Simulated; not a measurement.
From image lowering back to reverse bias V_r: Schottky barrier with interface states (Cowley-Sze model), image lowering and contact resistance. Computed by a small Python program. Command: `OMP_NUM_THREADS=1 python calculate.py 3009228 3009229 out.jsonl pinning inv`. One thread of a shared host (Intel(R) Xeon(R) Processor @ 2.30GHz), about 0.02 s of CPU time with the checks.

An n-type semiconductor under a metal. The barrier lies between the Schottky-Mott limit phi_M - chi and the Bardeen limit E_g - E_n, E_n being the neutrality level of the interface states; the space-charge term of the full Cowley-Sze expression is left out.

Inputs (values chosen for the exercise, with gap, mass and screening modelled on InP):

| quantity | value | unit |
|---|---|---|
| gap E_g | 1.35 | eV |
| electron affinity chi | 4.5 | eV |
| metal work function phi_M | 5.62 | eV |
| neutrality level E_n above the valence band | 0.568 | eV |
| interface-state density D | 7.1e+13 | cm^-2 eV^-1 |
| dipole layer thickness delta | 0.45 | nm |
| dipole layer constant eps_i | 1 | - |
| dielectric constant eps_s | 12.1 | - |
| electron mass m_e | 0.0763 | m_0 |
| valleys M_c | 1 | - |
| donor density N | 1.5e+16 | cm^-3 |
| temperature T | 200 | K |

Pinning factor from: interface states.

Constants: e = 1.602176634e-19 C; eps_0 = 8.8541878128e-12 F/m; k_B = 8.617333262e-05 eV/K; m_0 = 9.1093837015e-31 kg; k_B = 1.380649e-23 J/K; h = 6.62607015e-34 J s.

Method:
- S = 1/(1 + e^2 D delta/(eps_i eps_0)); for D per eV, e^2 D is the number e x D in SI units, with 1 cm^-2 = 1e4 m^-2.
- phi_B = S (phi_M - chi) + (1 - S)(E_g - E_n); the hole barrier is E_g - phi_B.
- N_c = 2 M_c (2 pi m_e k_B T/h^2)^(3/2); xi = E_c - E_F solves N = N_c F_1/2(-xi/k_B T) (bisection; full ionisation).
- F_1/2(eta) = (2/sqrt(pi)) int_0^infinity sqrt(x)/(1 + exp(x - eta)) dx, by the trapezoid rule in t = sqrt(x) with step 0.02 up to t = 12 (for eta < -12 by exp(eta) - exp(2 eta)/2^(3/2)).
- V_bi = phi_B - xi; W = sqrt(2 eps_s eps_0 (V_bi + V_r - k_B T/e)/(e N)); field at the metal E_m = e N W/(eps_s eps_0); image lowering sqrt(e E_m/(4 pi eps_s eps_0)).

Task: A run gave the result below. Find the reverse bias V_r, known to lie between 2.3 and 7.9 V.

image lowering = 0.0428236 eV

Result:

Each step takes the trial c = (a f_b - b f_a)/(f_b - f_a), f being the result less the target and a, b, c the logarithms of the listed values; c replaces end b, the old b replaces a if the sign of f changed, and otherwise f_a is halved.

Scan of the range:

| reverse bias V_r (V) | image lowering (eV) |
|---|---|
| 2.30 | 0.0373534 |
| 2.83 | 0.0388734 |
| 3.47 | 0.0404991 |
| 4.26 | 0.0422688 |
| 5.24 | 0.0441945 |
| 6.43 | 0.0462381 |
| 7.90 | 0.0484381 |

False position (Illinois rule, in the logarithm of the input) inside the bracket:

| step | end a | end b | trial | image lowering (eV) |
|---|---|---|---|---|
| 1 | 4.26000 | 5.24000 | 4.52185 | 0.0428091 |
| 2 | 5.24000 | 4.52185 | 4.52882 | 0.0428232 |
| 3 | 5.24000 | 4.52882 | 4.52917 | 0.0428240 |
| 4 | 4.52882 | 4.52917 | 4.52900 | 0.0428236 |

Image lowering rises at every point of a 13-point scan of the range (every second point is shown), so one value fits; it is bracketed by 4.26 and 5.24. Answer: reverse bias V_r = 4.529 V.
